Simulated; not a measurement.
# From one set of inputs to another, one input at a time

Model: sublimation growth of silicon carbide: vapour species, transport through an inert gas, growth rate and heat balance. Computed by a small Python program. Command: `OMP_NUM_THREADS=1 python calculate.py 3120280 3120281 out.jsonl pvt ladder`. One thread of a shared host (Intel(R) Xeon(R) Processor @ 2.30GHz), about 0.01 s of CPU time with the checks.

One-dimensional transport from source to seed; both surfaces are in equilibrium with SiC and carbon. Silicon is in excess in the vapour, so the carbon flux sets the growth. Molar volume of SiC 12.47 cm^3/mol; masses 28.09, 68.18 and 52.11 g/mol for Si, Si2C and SiC2.

The inputs printed are set A. Inputs not listed in the table keep their values of set A, so the rows need not describe a real material.

Inputs (values chosen for the exercise, of the order of those over SiC in contact with graphite):
```
quantity                         value    unit
A(Si)                            12.82       -
B(Si)                            27460       K
A(Si2C)                          14.92       -
B(Si2C)                          34220       K
A(SiC2)                          15.13       -
B(SiC2)                          34110       K
seed temperature T                2500       K
source less seed temperature        31       K
gap L                              5.2      cm
inert gas pressure p              7900      Pa
diffusivity at 273 K and 1e5 Pa   0.15  cm^2/s
temperature exponent of D         1.68       -
sticking coefficient alpha           1       -
boule length                       3.2      cm
```

Constants: k_B = 1.380649e-23 J/K; u = 1.6605390666e-27 kg; N_A = 6.02214076e+23 1/mol.

Method:
- log10(p_i/Pa) = A_i - B_i/T.
- Si/C = (p_Si + 2 p_Si2C + p_SiC2)/(p_Si2C + 2 p_SiC2); the carbon carried is p_Si2C + 2 p_SiC2.
- D = D0 (T_m/273)^n (1e5/p) at the mean temperature T_m. Flux of species i: J_i = (p_source - p_seed)/(R_d + R_i), R_d = k_B T_m L/D, R_i = 2 sqrt(2 pi m_i k_B T_m)/alpha for the two surfaces. Growth rate = (J_Si2C + 2 J_SiC2) V_m/N_A.
- Excess silicon = (J_Si + 2 J_Si2C + J_SiC2)/(J_Si2C + 2 J_SiC2) - 1.

Each row keeps all changes above it:
```
input moved                       from     to  growth rate (mm/h)  Si/C in the vapour at the seed  R_d/R_i for SiC2
set A                                -      -             0.01201                          1.7023            829.65
source less seed temperature (K)    31     89             0.05017                          1.7023            818.50
gap L (cm)                         5.2    2.1             0.12399                          1.7023            330.55
seed temperature T (K)            2500   2490             0.11041                          1.7241            332.09
boule length (cm)                  3.2    1.6             0.11041                          1.7241            332.09
inert gas pressure p (Pa)         7900  11000             0.07936                          1.7241            462.40
```

Growth rate goes from 0.0120 to 0.0794, a factor 6.61 in all. The largest single move comes from source less seed temperature (a factor 4.18), and inert gas pressure p works against it (a factor 0.719). Si/C in the vapour at the seed goes from 1.70 to 1.72, a factor 1.013 in all. The largest single move comes from seed temperature T (a factor 1.013). R_d/R_i for SiC2 goes from 830 to 462, a factor 0.557 in all. The largest single move comes from gap L (a factor 0.404), and inert gas pressure p works against it (a factor 1.39). The single moves hold for this order of the switches; the total does not depend on the order.

Extremes, crossings and ranges named in words are read from the listed rows.
